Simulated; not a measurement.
# From one set of inputs to another, one input at a time

Model: low-temperature mobility of a two-dimensional electron gas with static screening. Computed by a small Python program. Command: `OMP_NUM_THREADS=1 python calculate.py 3020817 3020818 out.jsonl twodeg ladder`. One thread of a shared host (Intel(R) Xeon(R) Processor @ 2.30GHz), about 0.04 s of CPU time with the checks.

One subband is filled, the gas is degenerate and scatters at the Fermi circle; one permittivity serves on both sides of the interface. All formulas are in SI units, masses times m_0. Piezoelectric and polar phonons are left out, and n_s is taken as set by a gate, independent of N_i.

The inputs printed are set A. Set A is modelled on a ZnO heterojunction; the values taken over come from a set modelled on a silicon inversion layer. Inputs not listed in the table keep their values of set A, so the rows need not describe a real material.

Inputs (values chosen for the exercise, modelled on a ZnO heterojunction):
```
quantity,value,unit
in-plane mass m,0.304,m_0
mass across the layer m_z,0.298,m_0
permittivity eps,8.19,-
valley degeneracy g_v,1,-
sheet density n_s,1e+12,1/cm^2
depletion charge N_d,5.2e+10,1/cm^2
roughness height Delta,0.51,nm
correlation length Lambda,9.8,nm
remote charge density N_i,9e+10,1/cm^2
distance d of the charges from the interface,4.7,nm
density rho,5610,kg/m^3
sound velocity v_l,6750,m/s
deformation potential D_A,8.5,eV
temperature T,4.2,K
```

Wave function: Fang-Howard. Roughness spectrum: exponential.

Constants: m_0 = 9.1093837015e-31 kg; e = 1.602176634e-19 C; eps_0 = 8.8541878128e-12 F/m; hbar = 1.054571817e-34 J s; k_B = 1.380649e-23 J/K.

Method:
- k_F = sqrt(2 pi n_s/g_v); E_F = hbar^2 k_F^2/(2 m); q_TF = g_v m e^2/(2 pi eps eps_0 hbar^2); Fang-Howard parameter b = [12 m_z e^2 (N_d + 11 n_s/32)/(eps eps_0 hbar^2)]^(1/3), mean depth 3/b; effective field F = e (N_d + n_s/2)/(eps eps_0).
- Form factors with u = q/b: screening G(q) = [1 + 9u/8 + 3u^2/8]/(1 + u)^3, remote charge P(q) = exp(-q d)/(1 + u)^3. Dielectric function eps(q) = 1 + q_TF G(q)/q, with q = 2 k_F sin(theta/2).
- Roughness: <|U|^2> = (e F)^2 S(q), S = pi Delta^2 Lambda^2/(1 + q^2 Lambda^2/2)^(3/2).
- 1/tau_t = (m/(pi hbar^3)) int_0^pi (1 - cos theta) <|U|^2>/eps(q)^2 dtheta; the quantum rate 1/tau_q drops the factor (1 - cos theta); 200 Gauss-Legendre points in s with theta = pi s^2, s from 0 to 1; mu = e tau_t/m.
- Remote charges: <|U|^2> = N_i [e^2 P(q)/(2 eps eps_0 q)]^2.
- Unscreened deformation potential in equipartition: 1/tau = m D_A^2 k_B T I/(rho v_l^2 hbar^3), I = int |psi|^4 dz = 3 b/16 for the Fang-Howard function (used for both wave-function options); mu = e tau/m. Bloch-Grueneisen temperature T_BG = 2 hbar v_l k_F/k_B.
- At the Fermi circle the rates add, so 1/mu is the sum; sheet resistance 1/(n_s e mu); mean free path hbar k_F mu/e; the quantum time adds the rates 1/tau_q, with the isotropic acoustic rate e/(m mu).

Each row keeps all changes above it:
```
input moved,from,to,mobility mu (cm^2/(V s)),Dingle ratio tau_t/tau_q,sheet resistance (ohm)
set A,-,-,14139,1.6572,441.44
remote charge density N_i (1/cm^2),9e+10,2.3e+10,14873,1.1469,419.65
sheet density n_s (1/cm^2),1e+12,1.1e+12,13300,1.1394,426.61
depletion charge N_d (1/cm^2),5.2e+10,8.4e+10,12223,1.1278,464.20
deformation potential D_A (eV),8.5,12,11861,1.1240,478.40
temperature T (K),4.2,20,9690,1.1013,585.58
permittivity eps,8.19,11.5,11848,1.1619,478.90
in-plane mass m (m_0),0.304,0.183,22632,1.3686,250.71
```

Mobility mu goes from 14100 to 22600, a factor 1.60 in all. The largest single move comes from in-plane mass m (a factor 1.91), and temperature T works against it (a factor 0.817). Dingle ratio tau_t/tau_q goes from 1.66 to 1.37, a factor 0.826 in all. The largest single move comes from remote charge density N_i (a factor 0.692), and in-plane mass m works against it (a factor 1.18). Sheet resistance goes from 441 to 251, a factor 0.568 in all. The largest single move comes from in-plane mass m (a factor 0.524), and temperature T works against it (a factor 1.22). The single moves hold for this order of the switches; the total does not depend on the order.

Caution (all rows): T is below the Bloch-Grueneisen temperature T_BG, so equipartition fails: the acoustic mobility is only a lower bound and the acoustic share of 1/mu is overstated.

Extremes, crossings and ranges named in words are read from the listed rows.
